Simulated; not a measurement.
# Speciation in dilute and buffered hydrofluoric acid, oxide etch rate and bath loading, step by step

A worked calculation. Computed by a small Python program that keeps every step. Command: `OMP_NUM_THREADS=1 python calculate.py 3120187 3120188 out.jsonl hfetch walk`. One thread of a shared host (Intel(R) Xeon(R) Processor @ 2.30GHz), about 0.01 s of CPU time with the checks. Intermediate numbers are printed to about 6 digits and carried at full precision; extremes and crossings named in words are read from the listed rows.

Concentrations stand for activities, NH4+ and Cl- are spectators, and water ionisation is neglected. H, F and HF2 denote the ions H+, F- and HF2-. The base temperature is 298 K.

Inputs (values chosen for the exercise, of the order of those for thermal oxide at room temperature):
```
quantity                            value            unit
HF added                              1.1           mol/L
NH4F added                           0.88           mol/L
HCl added                               0           mol/L
K1 = [H][F]/[HF]                 0.000693           mol/L
K2 = [HF2]/([HF][F])                 4.09           L/mol
K3 = [H2F2]/[HF]^2                      0           L/mol
rate constant of neutral HF k_a        14  nm L/(min mol)
rate constant of HF2 k_b               46  nm L/(min mol)
activation energy                    0.45              eV
temperature error                     1.1               K
oxide removed per wafer               130              nm
wafer diameter                         30              cm
bath volume                             5               L
wafers processed                     1000               -
```

Constants: k_B = 8.617333262e-05 eV/K.

## One trial

Fluoride balance: [HF] + [F] + 2 [HF2] + 2 [H2F2] = HF added + NH4F added. Acid balance: [H] + [HF] + [HF2] + 2 [H2F2] = HF added + HCl added. For a trial [H], [HF] = [H][F]/K1, and the fluoride balance is a quadratic in [F]. Take pH = 3. The residual is the left side of the acid balance less the right.

[F] = 0.318952 mol/L

[HF] = 0.460248 mol/L

[HF2] = 0.600400 mol/L

[H2F2] = 0 mol/L

residual = -0.0383519 mol/L

The residual is negative, so the pH lies below 3.

## Bisection in pH

Ten halvings of the interval from -1 to 7; a positive residual moves the lower end up.

Steps:
```
step       low      high  trial pH  residual (mol/L)
1     -1.00000  7.000000   3.00000      -3.83519e-02
2     -1.00000  3.000000   1.00000       8.77141e-01
3      1.00000  3.000000   2.00000       4.35273e-01
4      2.00000  3.000000   2.50000       1.91669e-01
5      2.50000  3.000000   2.75000       7.47846e-02
6      2.75000  3.000000   2.87500       1.78393e-02
7      2.87500  3.000000   2.93750      -1.03342e-02
8      2.87500  2.937500   2.90625       3.73090e-03
9      2.90625  2.937500   2.92188      -3.30679e-03
10     2.90625  2.921875   2.91406       2.10729e-04
```

## Equilibrium

The root is refined to 1e-13 in pH = -log10 [H].

pH = 2.91453

[F] = 0.287459 mol/L

[HF] = 0.505024 mol/L

[HF2] = 0.593759 mol/L

[H2F2] = 0 mol/L

The largest share of the fluorine, 60 %, is in HF2-. Caution: at ionic strengths above about 0.5 mol/L activities differ much from concentrations, so pH and rates are only indicative.

## Etch rate

Rate = k_a ([HF] + 2 [H2F2]) + k_b [HF2], an empirical two-term form. Time = oxide/rate; a temperature error changes the rate by exp((E_a/k_B)(1/298 - 1/(298 + error))) - 1.

etch rate = 34.3832 nm/min

share of HF2 in the rate = 79.4367 %

etch time = 226.855 s

rate change from the temperature error = 6.65686 %

## Trading HF for NH4F at fixed fluoride

Total fluoride is held at HF + NH4F added, without HCl; x is the share added as HF.

Against x:
```
x          pH  [F] (mol/L)  [HF] (mol/L)  [HF2] (mol/L)  rate (nm/min)
0.05  5.33845      1.79388       0.01187       0.087121         4.1738
0.15  4.67716      1.42942       0.04338       0.253601        12.2729
0.30  4.02482      0.91719       0.12500       0.468907        23.3197
0.40  3.60196      0.62034       0.22384       0.567913        29.2577
0.50  3.16083      0.38539       0.38401       0.605299        33.2199
0.60  2.72128      0.22521       0.61741       0.568693        34.8036
0.75  2.10243      0.09369       1.06789       0.409209        33.7741
0.90  1.46972      0.03164       1.54782       0.200271        30.8820
1.00  0.99332      0.01221       1.78911       0.089341        29.1572
```

[HF2] is largest at x = 0.5 and the rate at x = 0.6 among these rows; HF2 needs both HF and F. At its best the mixture etches 1.19 times as fast as HF alone.

## Bath loading

Loading: SiO2 + 6 HF -> 2 H + SiF6(2-) + 2 H2O. With y mol/L of oxide dissolved, 6 y of fluoride is bound and 4 y of acid is used up: the balances use fluoride - 6 y and acid - 4 y. y = wafers x area x thickness x 0.03745 mol/cm^3/volume, one face of each wafer.

oxide dissolved y = 68.8268 mmol/L

pH after loading = 3.05397

rate after loading = 25.9189 nm/min

change of the rate = -24.6177 %

Checks made by the program: charge balance [H] + [NH4] = [F] + [HF2] + [Cl] (relative difference below 1e-10).
